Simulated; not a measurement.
Ellingham lines: oxide stability, oxygen pressures, gas ratios and reactions at interfaces: one step, computed by a small program. Command: `OMP_NUM_THREADS=1 python calculate.py 3005924 3005925 out.jsonl elling walk`. One thread of a shared host (Intel(R) Xeon(R) Processor @ 2.30GHz), about 0.01 s of CPU time with the checks.

dG = dH - T dS with constant dH and dS, pure solids at unit activity unless said otherwise, pressures in bar. The gas reaction is 2 CO + O2 -> 2 CO2. Melting, changes of phase, lower oxides and carbides, which would bend or add lines, are left out.

Problem. Temperature at which the supplied gas reduces oxide 1; reduction by carbon. With r* the gas ratio in equilibrium with oxide 1 (a higher ratio reduces it), r* = ratio at T_r = (dH_gas - dH_1)/(dS_gas - dS_1 + 2 R ln ratio), given only if between 300 and 2500 K. Carbon reduces oxide 1 at 1 bar of CO above T_C = (dH_C - dH_1)/(dS_C - dS_1); log10 p(CO) at T = (dG_1 - dG_C)/(2 R T ln 10).

Inputs (values chosen for the exercise, modelled on HfO2 (oxide 1) and SiO2 (oxide 2)):
```
quantity                                     value       unit
dH of oxide 1                                -1134  kJ/mol O2
dS of oxide 1                                 -194  J/(mol K)
dH of the gas reaction                        -565  kJ/mol O2
dS of the gas reaction                        -174  J/(mol K)
temperature T                                 1000          K
gas ratio supplied, reducing over oxidising  57000          -
dH of 2 C + O2 -> 2 CO                        -223  kJ/mol O2
dS of 2 C + O2 -> 2 CO                         175  J/(mol K)
```

Reactions per mole of O2: Hf + O2 -> oxide 1; Si + O2 -> oxide 2. Gas buffer: CO/CO2.

dG of oxide 1 = -940 kJ/mol O2

Constants: R = 8.314462618 J/(mol K).

Give: T_r; T_C; log10 p(CO).

Solution.

T_r: none between 300 and 2500 K

T_C = 2469 K

log10 p(CO) = -14.16

The CO line falls with T because the reaction makes gas, while oxide lines rise, so they cross. Pumping CO down to 1e-6 bar lowers T_C to 1522 K. Caution: T_C lies far above the range where constant dH and dS hold.
